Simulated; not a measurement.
Stark shift: graded (staircase) quantum well by finite differences.

Finite differences on points z_i at the centres of cells of width h: H_ii = (c/h^2)(1/m_(i-1/2) + 1/m_(i+1/2)) + V_i, H_(i,i+1) = -(c/h^2)/m_(i+1/2), where m_(i+1/2) is the mean of the masses at the two points (the end values are repeated outwards), psi = 0 on the points beyond both ends, c = hbar^2/2m0. The field adds e F (z - z0) with z0 the middle of the structure; 1 kV/cm = 1e-5 eV/angstrom.

Constants: hbar^2/2m0 = 3.80998211 eV angstrom^2.

Values chosen for the exercise (out of a larger set: near those of a GaAs well in AlAs, Gamma valley only: the X edge of AlAs, about 0.2 eV up, is left out; not measured data):
```
symbol  value                                                                                                                                        unit      meaning
layers  ((52, 1.041, 0.148), (13, 0.463, 0.1024), (13, 0.116, 0.075), (13, 0, 0.0659), (13, 0.116, 0.075), (13, 0.463, 0.1024), (52, 1.041, 0.148))            each layer: thickness in angstrom, band edge in eV, mass in m0
hf      0.8125                                                                                                                                       angstrom  cell width of the fine grid
Fs      (0, 66.7, 133, 200, 267, 333, 400)                                                                                                           kV/cm     fields
```

Fine grid. Perturbation theory: dE1 = e F z_11 - beta (e F)^2 with beta = sum_j z_1j^2/(E_j - E_1) over the 13 next levels at zero field, z from z0.

Levels against field:
```
F (kV/cm)  E1 (eV)  E2 (eV)  dE1 (meV)  second order (meV)  <z - z0> (angstrom)  E2 - E1 (meV)
0           0.1833   0.5532       0.00                0.00                  0.0          369.9
66.7        0.1831   0.5529      -0.17               -0.17                 -0.5          369.8
133         0.1826   0.5523      -0.67               -0.67                 -1.0          369.7
200         0.1817   0.5512      -1.51               -1.51                 -1.5          369.4
267         0.1806   0.5496      -2.69               -2.69                 -2.0          369.1
333         0.1791   0.5477      -4.19               -4.18                 -2.5          368.6
400         0.1772   0.5452      -6.04               -6.04                 -3.0          368.0
```

z_11 = 0.00 angstrom
beta = 377.3 angstrom^2/eV

How do the results move, and what explains it?

At zero field the state is centred, so the shift starts as F^2; it turns linear only if the state is pulled to one side. At 400 kV/cm E1 has moved by -6.04 meV, where second order gives -6.04 meV; they differ by 0.0 % there. The electron moves by -3.0 angstrom, against the rise of the potential. E2 - E1 shrinks with the field; the ends are 369.9 and 368.0 meV.

Run: a small program, `OMP_NUM_THREADS=1 python calculate.py 1250628 1250629 out.jsonl`; Intel(R) Xeon(R) Processor @ 2.30GHz, one thread, shared host; about 0.01 s of CPU time with all checks.
